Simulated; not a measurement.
Competing polymorphs of an oxide film: bulk, surface, grain-boundary, dopant and field terms: one step, computed by a small program. Command: `OMP_NUM_THREADS=1 python calculate.py 3024094 3024095 out.jsonl polymorph walk`. One thread of a shared host (Intel(R) Xeon(R) Processor @ 2.30GHz), about 0.01 s of CPU time with the checks.

Phases: monoclinic m (reference), polar orthorhombic o, tetragonal t. Free energies per formula unit (f.u.); 1 J/m^2 x angstrom^3/nm = 6.241509 meV.

Problem. Crossing points. With G = b + gamma Omega A (b the bulk free energy per formula unit, A the area per volume), two phases i, j cross at A_ij = (b_j - b_i)/(Omega (gamma_i - gamma_j)); o has a window only if A_mo < A_ot.

Inputs (values chosen for the exercise, of the order of those of hafnia and zirconia):
```
quantity,value,unit
surface energy of m,3.32,J/m^2
surface energy of o,2.93,J/m^2
surface energy of t,2.84,J/m^2
volume per formula unit Omega,33,angstrom^3
temperature T,700,K
```

b (meV/f.u.): m 0.00, o 25.73, t 34.50

Give: A_mo; A_ot; A_mt.

Solution.

A_mo = 0.32031 1/nm

A_ot = 0.47310 1/nm

A_mt = 0.34896 1/nm

o is lowest for A between 0.320 and 0.473 1/nm, m below and t above.
